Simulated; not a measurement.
# From one set of inputs to another, one input at a time

Model: low-temperature mobility of a two-dimensional electron gas with static screening. Computed by a small Python program. Command: `OMP_NUM_THREADS=1 python calculate.py 3008783 3008784 out.jsonl twodeg ladder`. One thread of a shared host (Intel(R) Xeon(R) Processor @ 2.30GHz), about 0.06 s of CPU time with the checks.

One subband is filled, the gas is degenerate and scatters at the Fermi circle; one permittivity serves on both sides of the interface. All formulas are in SI units, masses times m_0. Piezoelectric and polar phonons are left out, and n_s is taken as set by a gate, independent of N_i.

The inputs printed are set A. Set A is modelled on a GaN heterojunction; the values taken over come from a set modelled on a GaAs heterojunction. Inputs not listed in the table keep their values of set A, so the rows need not describe a real material.

Inputs (values chosen for the exercise, modelled on a GaN heterojunction): in-plane mass m = 0.197 m_0; mass across the layer m_z = 0.2 m_0; permittivity eps = 9.64; valley degeneracy g_v = 1; sheet density n_s = 1.9e+12 1/cm^2; depletion charge N_d = 7.2e+10 1/cm^2; roughness height Delta = 0.18 nm; correlation length Lambda = 5.9 nm; remote charge density N_i = 5.4e+10 1/cm^2; distance d of the charges from the interface = 27 nm; density rho = 6150 kg/m^3; sound velocity v_l = 7920 m/s; deformation potential D_A = 8.6 eV; temperature T = 4.2 K.

Wave function: Fang-Howard. Roughness spectrum: Gaussian.

Constants: m_0 = 9.1093837015e-31 kg; e = 1.602176634e-19 C; eps_0 = 8.8541878128e-12 F/m; hbar = 1.054571817e-34 J s; k_B = 1.380649e-23 J/K.

Method:
- k_F = sqrt(2 pi n_s/g_v); E_F = hbar^2 k_F^2/(2 m); q_TF = g_v m e^2/(2 pi eps eps_0 hbar^2); Fang-Howard parameter b = [12 m_z e^2 (N_d + 11 n_s/32)/(eps eps_0 hbar^2)]^(1/3), mean depth 3/b; effective field F = e (N_d + n_s/2)/(eps eps_0).
- Form factors with u = q/b: screening G(q) = [1 + 9u/8 + 3u^2/8]/(1 + u)^3, remote charge P(q) = exp(-q d)/(1 + u)^3. Dielectric function eps(q) = 1 + q_TF G(q)/q, with q = 2 k_F sin(theta/2).
- Roughness: <|U|^2> = (e F)^2 S(q), S = pi Delta^2 Lambda^2 exp(-q^2 Lambda^2/4).
- 1/tau_t = (m/(pi hbar^3)) int_0^pi (1 - cos theta) <|U|^2>/eps(q)^2 dtheta; the quantum rate 1/tau_q drops the factor (1 - cos theta); 200 Gauss-Legendre points in s with theta = pi s^2, s from 0 to 1; mu = e tau_t/m.
- Remote charges: <|U|^2> = N_i [e^2 P(q)/(2 eps eps_0 q)]^2.
- Unscreened deformation potential in equipartition: 1/tau = m D_A^2 k_B T I/(rho v_l^2 hbar^3), I = int |psi|^4 dz = 3 b/16 for the Fang-Howard function (used for both wave-function options); mu = e tau/m. Bloch-Grueneisen temperature T_BG = 2 hbar v_l k_F/k_B.
- At the Fermi circle the rates add, so 1/mu is the sum; sheet resistance 1/(n_s e mu); mean free path hbar k_F mu/e; the quantum time adds the rates 1/tau_q, with the isotropic acoustic rate e/(m mu).

Each row keeps all changes above it:
```
input moved                            from       to  roughness mobility (cm^2/(V s))  Dingle ratio tau_t/tau_q  sheet resistance (ohm)
set A                                     -        -                            70373                     1.726                    49.0
remote charge density N_i (1/cm^2)  5.4e+10  2.7e+10                            70373                     1.545                    49.0
roughness height Delta (nm)            0.18     0.69                             4789                     1.394                   688.2
permittivity eps                       9.64     13.1                             6715                     1.498                   491.3
in-plane mass m (m_0)                 0.197    0.065                            35489                     1.994                    92.8
deformation potential D_A (eV)          8.6       10                            35489                     1.993                    92.9
depletion charge N_d (1/cm^2)       7.2e+10  4.5e+10                            37350                     1.998                    88.3
correlation length Lambda (nm)          5.9      3.5                            22166                     1.102                   148.5
```

Which inputs carry the difference?

Roughness mobility goes from 70400 to 22200, a factor 0.315 in all. The largest single move comes from roughness height Delta (a factor 0.0681), and in-plane mass m works against it (a factor 5.29). Dingle ratio tau_t/tau_q goes from 1.73 to 1.10, a factor 0.638 in all. The largest single move comes from correlation length Lambda (a factor 0.551), and in-plane mass m works against it (a factor 1.33). Sheet resistance goes from 49.0 to 149, a factor 3.03 in all. The largest single move comes from roughness height Delta (a factor 14.1), and in-plane mass m works against it (a factor 0.189). The single moves hold for this order of the switches; the total does not depend on the order.

Caution (all rows): T is below the Bloch-Grueneisen temperature T_BG, so equipartition fails: the acoustic mobility is only a lower bound and the acoustic share of 1/mu is overstated. Caution (rows in-plane mass m, deformation potential D_A, depletion charge N_d, correlation length Lambda): E_F exceeds 1.1 (hbar^2 e^2 F^2/2 m_z)^(1/3), of the order of the first subband spacing (1.75 times that in a triangular well, less with self-consistent band bending), so a second subband may fill.

Extremes, crossings and ranges named in words are read from the listed rows.
